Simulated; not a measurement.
Scattering rates of a carrier in a spherical band by Fermi's golden rule: one step, computed by a small program.

For isotropic or elastic processes the rate listed is the momentum relaxation rate; for polar optical scattering the out-scattering rate W and the momentum rate W (1 - (k'/k) <cos>) differ. Transfer to upper valleys is left out, so total rates above their minima (about 0.3 eV in GaAs) are too low.

Problem. Ionised impurities. Kane band: hbar^2 k^2/(2 m) = E (1 + alpha E), speed v = hbar k/(m (1 + 2 alpha E)), states per spin, volume and energy g(E) = m k (1 + 2 alpha E)/(2 pi^2 hbar^2); overlap factors are set to 1. Masses are multiplied by m_0 and all formulas are in SI units. Singly charged impurities, momentum relaxation: 1/tau = N_I e^4 m (1 + 2 alpha E) Phi/(8 pi (eps_s eps_0)^2 hbar^3 k^3), with alpha = 0 for a parabolic band. Conwell-Weisskopf: Phi = ln(1 + y^2), y = 4 pi eps_s eps_0 E N_I^(-1/3)/e^2 (largest impact parameter N_I^(-1/3)/2).

Inputs (values chosen for the exercise, for a model polar semiconductor):
```
quantity,value,unit
effective mass m,0.058,m_0
non-parabolicity alpha,0.68,1/eV
static permittivity eps_s,11.4,-
ionised impurity density N_I,1.4e+16,1/cm^3
carrier energy E,120,meV
```

Crystal: polar. Band: Kane. Impurity formula: Conwell-Weisskopf. Further scattering: none.

Constants: eps_0 = 8.8541878128e-12 F/m; e = 1.602176634e-19 C; m_0 = 9.1093837015e-31 kg; hbar = 1.054571817e-34 J s.

Give: y; ionised-impurity rate.

Solution.

y = 39.42

ionised-impurity rate = 1.580e+11 1/s

The run behind this needed 0.01 s of wall time on one thread of Intel Xeon at 2.3 GHz. The host was shared with other jobs, which can slow a run.
